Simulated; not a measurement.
# From active share back to dissolved hydrogen [H2]

Model: hydrogen passivation and dissociation of interface defects with a spread of activation energies. Computed by a small Python program. Command: `OMP_NUM_THREADS=1 python calculate.py 3021107 3021108 out.jsonl passivation inv`. One thread of a shared host (Intel(R) Xeon(R) Processor @ 2.30GHz), about 0.03 s of CPU time with the checks.

Active defects P react as P + H2 -> HP + H and HP -> P + H; released atomic hydrogen is removed. All defects start active. Activation energies are normally distributed, independently for the two reactions.

Inputs (values chosen for the exercise, close to those used for dangling bonds at Si/SiO2): defect density N_0 = 2.7e+12 cm^-2; mean passivation energy E_f = 1.59 eV; spread s_f = 0.13 eV; prefactor k_f0 = 3.3e-08 cm^3/s; mean dissociation energy E_d = 2.66 eV; spread s_d = 0.056 eV; prefactor k_d0 = 4.5e+13 1/s; anneal temperature T = 540 K; anneal time t = 8200 s.

Ambient: hydrogen.

Constants: k_B = 8.617333262e-05 eV/K.

Method. a = k_f0 [H2] exp(-E_f/k_B T), b = k_d0 exp(-E_d/k_B T); the active share of one kind of site is b/(a + b) + (a/(a + b)) exp(-(a + b) t). Full average: z from -5 to 5 in steps of 0.125 with normalised weights exp(-z^2/2), energy = mean + spread x z, over both energies.

Problem. A run gave the result below. Find the dissolved hydrogen [H2], known to lie between 4.1e+16 and 9.1e+16 cm^-3.

active share = 0.8531531

Solution.

Each step takes the trial c = (a f_b - b f_a)/(f_b - f_a), f being the result less the target and a, b, c the logarithms of the listed values; c replaces end b, the old b replaces a if the sign of f changed, and otherwise f_a is halved.

Scan of the range:
```
dissolved hydrogen [H2] (cm^-3)  active share
4.10e+16                             0.876488
4.68e+16                             0.867737
5.35e+16                             0.858447
6.11e+16                             0.848780
6.98e+16                             0.838643
7.97e+16                             0.828096
9.10e+16                             0.817106
```

False position (Illinois rule, in the logarithm of the input) inside the bracket:
```
step        end a        end b        trial  active share
1     5.35000e+16  6.11000e+16  5.75365e+16      0.853208
2     6.11000e+16  5.75365e+16  5.75795e+16      0.853154
3     6.11000e+16  5.75795e+16  5.75804e+16      0.853153
4     5.75795e+16  5.75804e+16  5.75800e+16      0.853153
```

Active share falls at every point of a 13-point scan of the range (every second point is shown), so one value fits; it is bracketed by 5.35e16 and 6.11e16. Answer: dissolved hydrogen [H2] = 5.758e16 cm^-3.
